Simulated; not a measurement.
Inside a calculation. Method: Pariser-Parr-Pople SCF with singles CI, for the molecule C=CC(O)=CC=CC=CN (SMILES; centres numbered as the heavy atoms are written). Computed by a small Python program that keeps every step. Settings: charge = 0, gamma = Ohno, start = huckel, damping = 0, iteration cap = 74, excitations kept = 9. Command: `OMP_NUM_THREADS=1 python calculate.py 20747 20748 out.jsonl` (the two numbers bound the seeds that draw the settings). One thread of a shared host (Intel(R) Xeon(R) Processor @ 2.60GHz), about 0.02 s of CPU time with the checks. Later iterations appear only in the table of the cycle.

## PPP integrals

Centres (angstrom, eV; a flat drawing with bonds scaled to 1.40 angstrom):
```
centre          x          y  core charge z          W   gamma_rr
1C      -4.609000   0.051000              1  11.160000  11.130000
2C      -3.369000   0.700000              1  11.160000  11.130000
3C      -2.186000  -0.049000              1  11.160000  11.130000
4O      -2.244000  -1.448000              2  33.000000  21.500000
5C      -0.946000   0.600000              1  11.160000  11.130000
6C       0.236000  -0.150000              1  11.160000  11.130000
7C       1.477000   0.499000              1  11.160000  11.130000
8C       2.659000  -0.251000              1  11.160000  11.130000
9C       3.900000   0.399000              1  11.160000  11.130000
10N      5.082000  -0.351000              2  25.600000  16.800000
```

Resonance integrals (eV):
```
i   j       beta
1   2  -2.390000
2   3  -2.390000
3   4  -2.240000
3   5  -2.390000
5   6  -2.390000
6   7  -2.390000
7   8  -2.390000
8   9  -2.390000
9  10  -2.240000
```

Ohno: gamma = 14.399645/sqrt(R^2 + a^2), a = 2 x 14.399645/(gamma_rr + gamma_ss); H_rr = -W_r - sum_(s != r) z_s gamma_rs; H_rs = beta for bonds.

repulsion gamma_rs (eV), lower triangle:
```
            1C         2C         3C         4O         5C         6C         7C         8C
1C   11.130000
2C    7.555109  11.130000
3C    5.238914   7.553353  11.130000
4O    4.904763   5.580371   8.699857  21.500000
5C    3.670227   5.238914   7.555109   5.580548  11.130000
6C    2.869146   3.670280   5.240525   4.906192   7.554253  11.130000
7C    2.308337   2.868594   3.670357   3.355509   5.238844   7.552530  11.130000
8C    1.948946   2.308305   2.869123   2.810458   3.670077   5.238844   7.554253  11.130000
9C    1.671690   1.948697   2.308337   2.223525   2.868594   3.669353   5.238914   7.551181
10N   1.476283   1.678613   1.959938   1.933943   2.326631   2.903996   3.745320   5.464399

            9C        10N
9C   11.130000
10N   8.282171  16.800000
```

core matrix H (eV), lower triangle:
```
             1C          2C          3C          4O          5C          6C          7C          8C
1C   -49.184458
2C    -2.390000  -56.821220
3C     0.000000   -2.390000  -66.915309
4O     0.000000    0.000000   -2.240000  -74.929111
5C     0.000000    0.000000   -2.390000    0.000000  -62.770374
6C     0.000000    0.000000    0.000000    0.000000   -2.390000  -62.575308
7C     0.000000    0.000000    0.000000    0.000000    0.000000   -2.390000  -59.793489
8C     0.000000    0.000000    0.000000    0.000000    0.000000    0.000000   -2.390000  -58.850443
9C     0.000000    0.000000    0.000000    0.000000    0.000000    0.000000    0.000000   -2.390000
10N    0.000000    0.000000    0.000000    0.000000    0.000000    0.000000    0.000000    0.000000

             9C         10N
9C   -57.428158
10N   -2.240000  -57.305237
```

## Starting guess

pi electrons, sum of z_r less the charge = 12

Orbitals of the Hueckel matrix of the beta values.

P at the start, lower triangle:
```
            1C         2C         3C         4O         5C         6C         7C         8C
1C    1.074971
2C    0.884353   1.007549
3C   -0.067422   0.431551   1.060633
4O   -0.195107  -0.063190   0.599574   1.528945
5C   -0.269939   0.044887   0.590720  -0.375729   1.266895
6C    0.112308  -0.110770  -0.101000  -0.045928   0.552035   1.168241
7C    0.159169  -0.033578  -0.192501   0.281068  -0.199653   0.688023   1.149353
8C   -0.145886   0.077438   0.131197  -0.134492  -0.056513  -0.218541   0.546390   1.283881
9C   -0.081731   0.018888   0.087375  -0.158106   0.112308  -0.198146  -0.084014   0.624739
10N   0.175808  -0.076601  -0.158106   0.230873  -0.057890   0.263366  -0.127820  -0.342106

           9C       10N
9C   1.047259
10N  0.713349  1.412274
```

## Iteration 1: Fock matrix

F_rr = H_rr + P_rr gamma_rr / 2 + sum_(s != r) P_ss gamma_rs; F_rs = H_rs - P_rs gamma_rs / 2; E = tr P (H + F) / 2 + core repulsion sum_(r<s) z_r z_s gamma_rs.

F (eV), lower triangle:
```
            1C         2C         3C          4O         5C         6C         7C         8C
1C   -5.541868
2C   -5.730691  -4.952283
3C    0.176609  -4.019829  -5.687967
4O    0.478478   0.176313  -4.848103  -13.044223
5C    0.495369  -0.117578  -4.621478    1.048387  -4.102300
6C   -0.161115   0.203279   0.264646    0.112666  -4.475106  -3.311225
7C   -0.183708   0.048161   0.353274   -0.471564   0.522976  -4.988156  -3.067488
8C    0.142162  -0.089376  -0.188210    0.188991   0.103704   0.572452  -4.453786  -4.867127
9C    0.068314  -0.018404  -0.100846    0.175776  -0.161084   0.363533   0.220070  -4.748757
10N  -0.129771   0.064292   0.154939   -0.223248   0.067345  -0.382406   0.239363   0.934703

            9C         10N
9C   -6.658022
10N  -5.194038  -10.794147
```

pi energy = -182.329279 eV

## Iteration 1: orbitals and new P

Diagonalise F (the basis is taken as orthonormal) and form P = 2 sum c c over the lowest orbitals.

orbital energies (eV): -15.956787  -14.811665  -11.901671  -10.953426  -9.313529  -6.655657  -1.443663  1.007750  2.859430  5.142568

P after iteration 1, lower triangle:
```
            1C         2C         3C         4O         5C         6C         7C         8C
1C    1.104033
2C    0.899591   0.968831
3C   -0.071164   0.410017   1.079797
4O   -0.075306  -0.070457   0.381231   1.826784
5C   -0.303736   0.052077   0.723608  -0.316398   1.060864
6C    0.060845  -0.086592  -0.052106  -0.022500   0.516685   1.066338
7C    0.198421  -0.050074  -0.298982   0.190773  -0.023003   0.756902   0.979323
8C   -0.048472   0.038241   0.052999  -0.025870  -0.097790  -0.074193   0.501661   1.154805
9C   -0.135620   0.033419   0.185805  -0.118827   0.018054  -0.295597  -0.015833   0.746919
10N   0.114484  -0.037272  -0.148566   0.093052   0.015198   0.220070  -0.081025  -0.379639

           9C       10N
9C   1.070470
10N  0.530131  1.688754
```

## Iteration 2: Fock matrix

As before.

F (eV), lower triangle:
```
            1C         2C         3C          4O         5C         6C         7C         8C
1C   -5.357058
2C   -5.788255  -4.871118
3C    0.186411  -3.938501  -5.619899
4O    0.184679   0.196587  -3.898327  -11.745947
5C    0.557390  -0.136414  -5.123467    0.882838  -4.962564
6C   -0.087287   0.158909   0.136531    0.055194  -4.341584  -5.004050
7C   -0.229011   0.071820   0.548685   -0.320070   0.060256  -5.248264  -4.654892
8C    0.047234  -0.044136  -0.076030    0.036353   0.179448   0.194343  -4.284837  -5.614499
9C    0.113357  -0.032562  -0.214450    0.132108  -0.025894   0.542325   0.041473  -5.210061
10N  -0.084505   0.031282   0.145590   -0.089978  -0.017680  -0.319542   0.151733   1.037250

            9C        10N
9C   -6.389757
10N  -4.435316  -9.805423
```

pi energy = -184.865960 eV

## Iteration 2: orbitals and new P

As before.

orbital energies (eV): -14.721123  -13.994091  -12.277758  -11.421036  -9.973433  -7.474468  -1.359131  0.798899  2.597753  3.799182

P after iteration 2, lower triangle:
```
            1C         2C         3C         4O         5C         6C         7C         8C
1C    1.073600
2C    0.914633   0.972916
3C   -0.046905   0.384732   1.054038
4O   -0.060445  -0.069332   0.350200   1.861803
5C   -0.307019   0.046715   0.762972  -0.291677   1.059121
6C    0.040232  -0.069979  -0.046711  -0.021197   0.474355   1.072633
7C    0.183558  -0.033471  -0.301670   0.161950  -0.026087   0.791107   0.982742
8C   -0.038435   0.027823   0.051639  -0.018285  -0.081806  -0.082022   0.464297   1.157906
9C   -0.113873   0.019882   0.170929  -0.095621   0.019224  -0.292038  -0.005546   0.772154
10N   0.090323  -0.022747  -0.130480   0.070456   0.010262   0.206641  -0.074314  -0.380263

           9C       10N
9C   1.049366
10N  0.513743  1.715873
```

## Iteration 3: Fock matrix

As before.

F (eV), lower triangle:
```
            1C         2C         3C          4O         5C         6C         7C         8C
1C   -5.428390
2C   -5.845077  -5.042122
3C    0.122866  -3.843008  -5.541465
4O    0.148234   0.193450  -3.763345  -11.673195
5C    0.563414  -0.122367  -5.272168    0.813859  -4.982340
6C   -0.057716   0.128422   0.122394    0.051998  -4.181699  -4.974302
7C   -0.211856   0.048008   0.553618   -0.271713   0.068332  -5.377430  -4.618583
8C    0.037454  -0.032112  -0.074079    0.025694   0.150117   0.214850  -4.143708  -5.581363
9C    0.095180  -0.019372  -0.197280    0.106307  -0.027573   0.535795   0.014526  -5.305338
10N  -0.066671   0.019091   0.127867   -0.068129  -0.011938  -0.300042   0.139164   1.038954

            9C        10N
9C   -6.247669
10N  -4.367454  -9.729257
```

pi energy = -185.002691 eV

## Iteration 3: orbitals and new P

As before.

orbital energies (eV): -14.646784  -13.894718  -12.184943  -11.494329  -9.932874  -7.570619  -1.242081  0.780121  2.570937  3.796605

P after iteration 3, lower triangle:
```
            1C         2C         3C         4O         5C         6C         7C         8C
1C    1.059782
2C    0.921829   0.978156
3C   -0.039060   0.370773   1.043019
4O   -0.054256  -0.067415   0.338616   1.873558
5C   -0.306139   0.043515   0.782675  -0.284219   1.061260
6C    0.034020  -0.062440  -0.043495  -0.020590   0.448179   1.072484
7C    0.172701  -0.028086  -0.297264   0.149981  -0.026315   0.810819   0.983395
8C   -0.034457   0.023834   0.049416  -0.015746  -0.072866  -0.084145   0.441685   1.160897
9C   -0.100691   0.015720   0.158423  -0.084319   0.018063  -0.287016  -0.001107   0.785109
10N   0.078469  -0.018450  -0.118796   0.060745   0.008896   0.199059  -0.071020  -0.381832

           9C       10N
9C   1.040475
10N  0.506623  1.726973
```

## Convergence

Stop when output and input P, before any damping, agree to 1e-7.

Course of the cycle:
```
iteration         E (eV)  largest |P(out) - P(in)|
1          -182.32927918                  2.98e-01
2          -184.86596009                  4.23e-02
3          -185.00269088                  2.62e-02
4          -185.03800677                  1.55e-02
5          -185.04864214                  9.01e-03
6          -185.05197214                  5.16e-03
7          -185.05302683                  2.94e-03
8          -185.05336218                  1.67e-03
9          -185.05346897                  9.42e-04
10         -185.05350300                  5.32e-04
11         -185.05351384                  3.01e-04
...                  ...                       ...
16         -185.05351891                  1.72e-05
17         -185.05351892                  9.73e-06
18         -185.05351892                  5.49e-06
19         -185.05351892                  3.10e-06
20         -185.05351892                  1.75e-06
21         -185.05351892                  9.89e-07
22         -185.05351892                  5.59e-07
23         -185.05351892                  3.16e-07
24         -185.05351892                  1.78e-07
25         -185.05351892                  1.01e-07
26         -185.05351892                  5.69e-08
```

Converged in 26 iterations.

## Converged orbitals

Charges are z - P_rr.

orbital energies (eV): -14.620796  -13.801642  -12.112151  -11.566267  -9.881008  -7.700375  -1.103533  0.764661  2.546373  3.780352

coefficients:
```
          MO1        MO2        MO3        MO4        MO5        MO6        MO7        MO8
1C   0.179479  -0.047939   0.003552   0.575484  -0.282147   0.278614   0.429625  -0.425671
2C   0.326636  -0.075290   0.010280   0.589253  -0.171260   0.055563  -0.272188   0.425873
3C   0.566647  -0.102336   0.000894   0.068867   0.213914  -0.365975  -0.381322   0.010558
4O   0.592422  -0.162452  -0.424224  -0.495639  -0.261676   0.263164   0.172276  -0.015053
5C   0.344570   0.021626   0.331246   0.002289   0.462247  -0.301329   0.335837  -0.316563
6C   0.197058   0.165650   0.522726  -0.130288   0.168916   0.386802   0.280892   0.361795
7C   0.126528   0.293518   0.441717  -0.159510  -0.229764   0.341226  -0.405168  -0.097101
8C   0.087330   0.465791   0.125085  -0.077589  -0.467133  -0.344126  -0.122212  -0.365724
9C   0.073799   0.603080  -0.225070   0.050452  -0.095286  -0.291760   0.378128   0.456375
10N  0.049004   0.510337  -0.418965   0.142158   0.504520   0.394585  -0.229099  -0.233514

           MO9       MO10
1C   -0.302578   0.140478
2C    0.435236  -0.251026
3C   -0.424933   0.397382
4O    0.129409  -0.112429
5C    0.210502  -0.457486
6C    0.160115   0.479510
7C   -0.381626  -0.434541
8C    0.427491   0.292697
9C   -0.321881  -0.169047
10N   0.140569   0.066344
```

pi charges: 1C -0.045877, 2C 0.015797, 3C -0.032003, 4O 0.118585, 5C -0.066794, 6C -0.069275, 7C 0.016107, 8C -0.165780, 9C -0.033113, 10N 0.262353

## Singles CI, singlets

Over the 9 single excitations with the smallest orbital gaps: A = (e_a - e_i) delta + 2 (ia|jb) - (ij|ab), with (pq|rs) = sum c_mp c_mq gamma_mn c_nr c_ns. f = 2/3 w |mu|^2 in atomic units, mu = sqrt2 sum c_ia sum_m c_mi c_ma R_m.

singlet CI matrix (eV), lower triangle:
```
            6>7        6>8        5>7        6>9        4>7        5>8       3>7      6>10
6>7    3.406520
6>8   -0.090016   5.061292
5>7    0.186802   0.003012   5.406421
6>9   -0.122634   0.090566  -0.147743   6.358351
4>7    0.051594  -0.100864  -0.023563  -0.138139   6.458571
5>8   -0.836356   0.212031  -0.277122   0.331389  -0.180614   6.901642
3>7   -0.112123   0.037088  -0.298907   0.039553  -0.185731   0.242759  6.950099
6>10  -0.035909  -0.163384   0.048441  -0.168535  -0.004415   0.030359  0.258006  7.043873
4>8    0.124942   0.243429  -0.370913   0.004153   1.023885  -0.120491  0.399096  0.074440

          4>8
4>8  8.463142
```

singlet excitation energies (eV): 3.204585  4.966723  5.293491  5.919042  6.206366  6.667213  7.194862  7.593031  9.004600

oscillator strengths: 1.949609  0.068996  0.041597  0.093250  0.033154  0.006746  0.017192  0.027240  0.058727

## Singles CI, triplets

Over the 9 single excitations with the smallest orbital gaps: A = (e_a - e_i) delta - (ij|ab), with (pq|rs) = sum c_mp c_mq gamma_mn c_nr c_ns.

triplet CI matrix (eV), lower triangle:
```
            6>7        6>8        5>7        6>9        4>7       5>8        3>7      6>10
6>7    1.571224
6>8   -0.515077   3.584612
5>7    0.429659  -1.266924   3.905014
6>9   -0.473642   0.437726   0.547214   5.218705
4>7    0.161559   0.272139   0.041089   0.558764   5.361267
5>8   -1.266924  -0.077325  -0.548939   1.091378  -0.739058  5.777231
3>7   -0.196093  -0.213021  -0.350184  -0.318543  -0.070170  0.834736   5.918214
6>10   0.062561  -0.364574  -0.145008  -0.335200  -0.085805  0.447952  -0.555112  6.018904
4>8    0.272139  -0.090421  -0.739058  -0.208334   1.751585  0.147903   0.546428  0.388086

          4>8
4>8  7.537521
```

triplet excitation energies (eV): 1.093965  2.137076  3.386007  4.352179  5.092244  6.245455  6.482733  7.386641  8.716393
